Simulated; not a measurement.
Silicon, its oxide and volatile SiO: active and passive oxidation, oxide removal in vacuum and hydrogen: one step, computed by a small program. Command: `OMP_NUM_THREADS=1 python calculate.py 3018394 3018395 out.jsonl sioeq walk`. One thread of a shared host (Intel(R) Xeon(R) Processor @ 2.30GHz), about 0.01 s of CPU time with the checks.

Ideal gases, pure solids, standard pressure 1e5 Pa; N_Si = 49.9 atoms/nm^3, N_ox = 22.1 SiO2/nm^3, masses SiO 44.085 u and O2 31.998 u.

Problem. Can hydrogen reduce the oxide directly? Si + 2 H2O = SiO2 + 2 H2 is in equilibrium at p(H2O)/p(H2) = exp[(dH - T dS)/(2 R T)].

Inputs (values chosen for the exercise, modelled on the Si-O-H system): dH of Si + 2 H2O -> SiO2 + 2 H2 = -407.2 kJ/mol; dS of Si + 2 H2O -> SiO2 + 2 H2 = -68.6 J/(mol K); temperature T = 1150 K; total pressure p = 10000 Pa.

Ambient: H2O in hydrogen.

critical pressure p_c = 0.009677184 Pa

Constants: R = 8.314462618 J/(mol K).

Give: equilibrium water fraction; p_c over the pressure for direct reduction.

Solution.

equilibrium water fraction = 0.03499 ppm

p_c over the pressure for direct reduction = 27.65

Direct reduction needs under 0.035 ppm of water, whereas the SiO route tolerates 0.97 ppm: a hydrogen bake cleans through SiO, helped by low total pressure.
